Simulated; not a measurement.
Changing the doping N: MOS capacitor with interface traps: C-V stretch-out, conductance peak and subthreshold swing. Computed by a small Python program. Command: `OMP_NUM_THREADS=1 python calculate.py 3025142 3025143 out.jsonl mostraps sweep`. One thread of a shared host (Intel(R) Xeon(R) Processor @ 2.30GHz), about 0.01 s of CPU time with the checks.

Energies at the interface are counted from the valence band. psi > 0 means bending towards depletion, so the surface potential is -psi. Boltzmann statistics, full ionisation, no quantum confinement. Traps are neutral when filled up to E_n, with a sharp (zero-temperature) occupation.

Inputs (values chosen for the exercise, modelled on beta-Ga2O3, with an insulator like SiO2):
```
quantity,value,unit
gap E_g,4.9,eV
electron mass m_e,0.283,m_0
valleys M_c,1,-
hole mass m_h,2.96,m_0
dielectric constant eps_s,9.96,-
insulator constant eps_ox,3.79,-
insulator thickness t_ox,12,nm
work-function difference phi_ms,-0.37,V
fixed charge N_f,3.9e+11,cm^-2
trap density D_0,4.3e+12,cm^-2 eV^-1
neutrality level E_n,1.76,eV
band bending towards depletion psi,0.43,V
temperature T,300,K
peak density D_1,6e+13,cm^-2 eV^-1
peak width w,0.12,eV
peak position E_p,2.26,eV
```

Substrate: n-type. Trap spectrum: flat plus a Gaussian peak.

Constants: m_0 = 9.1093837015e-31 kg; k_B = 1.380649e-23 J/K; h = 6.62607015e-34 J s; k_B = 8.617333262e-05 eV/K; eps_0 = 8.8541878128e-12 F/m; e = 1.602176634e-19 C.

Method:
- N_c = 2 M_c (2 pi m_e k_B T/h^2)^(3/2) and N_v = 2 (2 pi m_h k_B T/h^2)^(3/2), masses in units of m_0.
- n_i = sqrt(N_c N_v) exp(-E_g/2 k_B T); E_F = E_g - k_B T ln(N_c/N); phi_B = (k_B T/e) ln(N/n_i); L_D = sqrt(eps_s eps_0 k_B T/(e^2 N)); C_ox = eps_ox eps_0/t_ox.
- With u = psi/k_B T and r = (n_i/N)^2: F = sqrt(exp(-u) + u - 1 + r (exp(u) - u - 1)); Q_s = +sign(u) sqrt(2) eps_s eps_0 (k_B T/e) F/L_D; C_s = (eps_s eps_0/(sqrt(2) L_D)) |1 - exp(-u) + r (exp(u) - 1)|/F; at high frequency, below strong inversion, the terms in r are dropped.
- D(E) = D_0 + D_1 exp(-(E - E_p)^2/2 w^2).
- E_F at the interface is E_s = E_F - psi; Q_it = -e int from E_n to E_s of D(E) dE; C_it = e D(E_s) (per volt); V_G = phi_ms - psi - (Q_s + Q_it + e N_f)/C_ox.
- C_LF = [1/C_ox + 1/(C_s + C_it)]^-1; C_HF = [1/C_ox + 1/C_s(HF)]^-1; high-low estimate D = [(1/C_LF - 1/C_ox)^-1 - (1/C_HF - 1/C_ox)^-1]/e; stretch-out |dV_G/d psi| = 1 + (C_s + C_it)/C_ox; swing factor at this bending (the subthreshold swing when psi lies between phi_B and 2 phi_B) S = ln(10) (k_B T/e)(1 + (C_s(HF) + C_it)/C_ox).

One run for each value:
```
doping N (cm^-3),swing factor S (mV/decade),C_HF (microF/cm^2),gate voltage V_G (V),Debye length L_D (nm)
1.00e+14,207.07,0.00412,15.310,377.22
4.00e+14,207.96,0.00812,15.386,188.61
2.00e+15,210.16,0.01753,15.458,84.35
8.00e+15,214.14,0.03298,15.493,42.17
4.00e+16,223.98,0.06437,15.462,18.86
2.00e+17,245.98,0.11205,15.265,8.43
7.00e+17,280.64,0.15541,14.874,4.51
```

Describe the trends.

Over the rows, swing factor S (mV/decade) rises from 207 to 281 (exponent d ln y / d ln x 0.0031 between the first rows and 0.11 between the last); C_HF (microF/cm^2) rises from 0.00412 to 0.155 (exponent d ln y / d ln x 0.49 between the first rows and 0.26 between the last); gate voltage V_G (V) goes from 15.3 through a maximum among these rows, 15.5 at 8.00e15, to 14.9.  Left out: 3.00e18 (the substrate is degenerate or intrinsic).

Caution (all rows): the insulator field exceeds 10 MV/cm, beyond breakdown. Caution (all rows): traps deeper than about 24 k_B T and minority carriers reach equilibrium slowly or not at all, so the charges here are limits for very slow sweeps. Caution (rows 2.00e17, 7.00e17): the bulk E_F lies within 3 k_B T of the majority band, where the dopants may be only partly ionised.

Extremes, crossings and ranges named in words are read from the listed rows.
